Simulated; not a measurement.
Inputs raised by 5 %, one at a time: silicon, its oxide and volatile SiO: active and passive oxidation, oxide removal in vacuum and hydrogen. Computed by a small Python program. Command: `OMP_NUM_THREADS=1 python calculate.py 3001856 3001857 out.jsonl sioeq sens`. One thread of a shared host (Intel(R) Xeon(R) Processor @ 2.30GHz), about 0.01 s of CPU time with the checks.

Ideal gases, pure solids, standard pressure 1e5 Pa; N_Si = 49.9 atoms/nm^3, N_ox = 22.1 SiO2/nm^3, masses SiO 44.085 u and O2 31.998 u.

Inputs (values chosen for the exercise, modelled on the Si-O-H system):
```
quantity                                            value       unit
dH of Si + SiO2 -> 2 SiO(g)                         684.8     kJ/mol
dS of Si + SiO2 -> 2 SiO(g)                           339  J/(mol K)
temperature T                                        1120          K
total pressure p                                     5000         Pa
oxidant fraction y                                   0.15        ppm
gas diffusivity of the oxidant at 273 K and 1e5 Pa   0.25     cm^2/s
diffusivity ratio D(SiO)/D(oxidant)                  0.76          -
boundary layer delta                                 0.62         cm
oxide thickness d                                     2.2         nm
evaporation coefficient alpha of SiO                0.011          -
```

Ambient: O2 in an inert gas.

Constants: R = 8.314462618 J/(mol K); u = 1.6605390666e-27 kg; k_B = 1.380649e-23 J/K.

Method:
- At the Si/SiO2 contact p_eq(SiO) = 1e5 Pa x exp[-(dH - T dS)/(2 R T)]. Free evaporation: flux = alpha p_eq/sqrt(2 pi M k_B T); two SiO remove one SiO2, so the oxide thins at flux/(2 N_ox).
- Wagner's model: across one boundary layer the oxidant flows in and SiO out, 2 Si + O2 -> 2 SiO, so p_SiO(surface) = 2 p_ox/ratio of diffusivities. Oxide forms when this reaches p_eq: p_c = (1/2) [D(SiO)/D(ox)] p_eq. D = D0 (T/273)^1.75 (1e5/p); etch rate when active = 2 D p_ox/(delta k_B T N_Si). The oxidant pressure at the surface is taken as zero.
- p_ox = y p.

Runs; columns: (1) input moved; (2) from; (3) to; (4) critical pressure p_c (Pa); (5) temperature above which the surface stays bare (K); (6) time to remove the oxide in vacuum (s); (7) p_ox/p_c:
```
(1)                                                            (2)      (3)       (4)   (5)    (6)     (7)
base run                                                         -        -  0.002916  1080   97.1  0.2572
dS of Si + SiO2 -> 2 SiO(g) (J/(mol K))                        339   355.95  0.008082  1052   35.1  0.0928
total pressure p (Pa)                                         5000     5250  0.002916  1081   97.1  0.2700
oxidant fraction y (ppm)                                      0.15   0.1575  0.002916  1081   97.1  0.2700
diffusivity ratio D(SiO)/D(oxidant)                           0.76    0.798  0.003062  1079   97.1  0.2449
evaporation coefficient alpha of SiO                         0.011  0.01155  0.002916  1080   92.5  0.2572
oxide thickness d (nm)                                         2.2     2.31  0.002916  1080  102.0  0.2572
gas diffusivity of the oxidant at 273 K and 1e5 Pa (cm^2/s)   0.25   0.2625  0.002916  1080   97.1  0.2572
```

Exponents ln(y'/y) / ln(x'/x); columns: (1) input; (2) critical pressure p_c; (3) temperature above which the surface stays bare; (4) time to remove the oxide in vacuum; (5) p_ox/p_c:
```
(1)                                                    (2)     (3)      (4)      (5)
dS of Si + SiO2 -> 2 SiO(g)                         20.892  -0.541  -20.892  -20.892
total pressure p                                     0.000   0.026    0.000    1.000
oxidant fraction y                                   0.000   0.026    0.000    1.000
diffusivity ratio D(SiO)/D(oxidant)                  1.000  -0.026    0.000   -1.000
evaporation coefficient alpha of SiO                 0.000   0.000   -1.000    0.000
oxide thickness d                                    0.000   0.000    1.000    0.000
gas diffusivity of the oxidant at 273 K and 1e5 Pa   0.000   0.000    0.000    0.000
```

Among the inputs moved here: critical pressure p_c answers most in size to dS of Si + SiO2 -> 2 SiO(g) (exponent +20.892), next to diffusivity ratio D(SiO)/D(oxidant) (+1.000); its exponent is below 0.0005 for total pressure p, oxidant fraction y, evaporation coefficient alpha of SiO, oxide thickness d, gas diffusivity of the oxidant at 273 K and 1e5 Pa. Temperature above which the surface stays bare answers most in size to dS of Si + SiO2 -> 2 SiO(g) (exponent -0.541), next to total pressure p (+0.026); its exponent is below 0.0005 for evaporation coefficient alpha of SiO, oxide thickness d, gas diffusivity of the oxidant at 273 K and 1e5 Pa. Time to remove the oxide in vacuum answers most in size to dS of Si + SiO2 -> 2 SiO(g) (exponent -20.892), next to evaporation coefficient alpha of SiO (-1.000); its exponent is below 0.0005 for total pressure p, oxidant fraction y, diffusivity ratio D(SiO)/D(oxidant), gas diffusivity of the oxidant at 273 K and 1e5 Pa. p_ox/p_c answers most in size to dS of Si + SiO2 -> 2 SiO(g) (exponent -20.892), next to total pressure p (+1.000); its exponent is below 0.0005 for evaporation coefficient alpha of SiO, oxide thickness d, gas diffusivity of the oxidant at 273 K and 1e5 Pa.

Caution (all rows): real oxides go by voids that nucleate and spread, which takes longer than uniform thinning.
